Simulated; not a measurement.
What moves the results: short-period [001] superlattice in sp3s* tight binding. A value that a table varies takes the place of the one given here.

Planes alternate anion, cation along [001], a/4 apart; at zero in-plane momentum s, pz, s* form one block. All levels of A are shifted so that its Ev (lower root of [[Epa, Vxx], [Vxx, Epc]]) is 0, and those of B so that its Ev is -dEv. A monolayer is an anion plane and the cation plane above it; an anion between unlike cations takes the mean of the two anion levels; each bond takes the couplings of its cation. Block from an anion to the cation above: U with Vss/2 (s,s), Vsapc/2 (s,z), -Vscpa/2 (z,s), Vxx/2 (z,z), Vxapc/2 (s*,z), -Vpaxc/2 (z,s*); to the cation below: the same with the s-z and s*-z signs reversed. The cell of n + m monolayers is closed with the phase exp(2 pi i q). No spin-orbit coupling. In this block 2 (n + m) levels are filled.

For the two lowest empty levels at q = 0: energy, share of the cation weight on A, and Gamma character, the share of the cation amplitudes with Fourier index |j|/(n + m) < 1/4 along the stack (near 1: Gamma-like, near 0: folded from X).

Parameters, chosen for this exercise (A near a published set for InAs, B for GaAs; the strain from their mismatch of about 7 % is left out; shifted at random, so the results belong to these values and not to a real crystal): pA = (-9.53, 0.91, -2.715, 3.729, 7.399, 6.738, -5.615, 1.838, 4.481, 3.039, 5.44, 3.373, 3.912) eV (order Esa, Epa, Esc, Epc, Exa, Exc, Vss, Vxx, Vxy, Vsapc, Vscpa, Vxapc, Vpaxc); pB = (-8.319, 1.043, -2.659, 3.673, 8.606, 6.741, -6.451, 1.957, 5.088, 4.474, 5.801, 4.845, 4.811) eV (the same for B); dEv = 0.23 eV (valence offset: Ev(B) lies this far below Ev(A)); a = 6.057 angstrom (lattice constant, taken common; strain is left out); nw = 18 (monolayers of A); n2 = 4 (monolayers of A); m2 = 6 (monolayers of B).

## Equal layers of growing thickness

n = m.

Lowest empty levels:

| n = m | layer (angstrom) | E1 (eV) | on A | Gamma | E2 (eV) | on A | Gamma |
|---|---|---|---|---|---|---|---|
| 2 | 6.1 | 0.8371 | 0.61 | 0.98 | 1.9502 | 0.27 | 0.00 |
| 3 | 9.1 | 0.8252 | 0.63 | 1.00 | 1.9072 | 0.14 | 0.01 |
| 4 | 12.1 | 0.8093 | 0.67 | 1.00 | 1.8790 | 0.08 | 0.00 |
| 6 | 18.2 | 0.7701 | 0.74 | 1.00 | 1.5692 | 0.73 | 0.99 |
| 8 | 24.2 | 0.7277 | 0.81 | 1.00 | 1.3271 | 0.76 | 0.99 |
| 10 | 30.3 | 0.6880 | 0.86 | 1.00 | 1.1685 | 0.79 | 1.00 |
| 12 | 36.3 | 0.6535 | 0.89 | 1.00 | 1.0564 | 0.82 | 1.00 |
| 14 | 42.4 | 0.6248 | 0.91 | 1.00 | 0.9725 | 0.85 | 1.00 |
| 18 | 54.5 | 0.5814 | 0.94 | 1.00 | 0.8543 | 0.89 | 1.00 |

How do the results move?

The lowest level is Gamma-like on all rows: the X levels of both layers lie too high to be reached. At n = 18 the lowest level lies 0.139 eV above the lowest bulk edge of the two crystals, with 94 % of its cation weight on A.

## Miniband width against barrier thickness

nw monolayers of A and m of B; lowest empty level at q = 0 and q = 1/2. The decay constant is ln(width(4)/width(6)) over two monolayers, each a/2 thick.

Lowest miniband:

| m | E(q = 0) (eV) | E(q = 1/2) (eV) | width (meV) | Gamma character |
|---|---|---|---|---|
| 1 | 0.4789 | 0.6636 | 184.733 | 1.00 |
| 2 | 0.5058 | 0.6459 | 140.137 | 1.00 |
| 3 | 0.5257 | 0.6314 | 105.691 | 1.00 |
| 4 | 0.5403 | 0.6198 | 79.586 | 1.00 |
| 5 | 0.5510 | 0.6109 | 59.869 | 1.00 |
| 6 | 0.5589 | 0.6040 | 45.015 | 1.00 |
| 8 | 0.5692 | 0.5946 | 25.435 | 1.00 |

decay constant = 0.0941 1/angstrom

What does this show, and why?

The width falls from 184.7 to 25.43 meV, as exp(-kappa d) with kappa = 0.094 1/angstrom, which stands for the decay constant of the barrier at this energy: each monolayer costs a factor 1.33. The level at q = 0 rises by 90 meV towards that of a single well.

## What each change does

A cell with n = n2 and m = m2. Each row changes one parameter from the base and keeps the others.

Results:

| case | E1 (eV) | A share 1 | Gamma 1 | E2 (eV) | A share 2 | Gamma 2 |
|---|---|---|---|---|---|---|
| base | 0.8720 | 0.63 | 1.00 | 1.8443 | 0.03 | 0.01 |
| n2 = 6 | 0.7701 | 0.74 | 1.00 | 1.5692 | 0.73 | 0.99 |
| m2 = 8 | 0.9084 | 0.61 | 1.00 | 1.7507 | 0.20 | 0.99 |
| dEv = 0.33 eV | 0.8307 | 0.61 | 1.00 | 1.7477 | 0.02 | 0.01 |

What does this show?

The largest shifts from the base row, up to three for each result and ties (the steps differ in size, so this ranks the rows, not the parameters). E1 (eV): n2 -0.1019, dEv -0.0413, m2 +0.0364. A share 1: n2 +0.11, dEv -0.02, m2 -0.01. Gamma 1: unchanged at the printed digits by n2, m2 and dEv. E2 (eV): n2 -0.2751, dEv -0.0966, m2 -0.0936. A share 2: n2 +0.70, m2 +0.17, dEv -0.01. Gamma 2: m2 +0.98, n2 +0.98; unchanged at the printed digits by dEv.

Computed by a small Python program: `OMP_NUM_THREADS=1 python calculate.py 1482314 1482315 out.jsonl` (the numbers bound the seed that draws the inputs); one thread of a shared host (Intel(R) Xeon(R) Processor @ 2.30GHz), about 0.5 s for the whole set of steps.
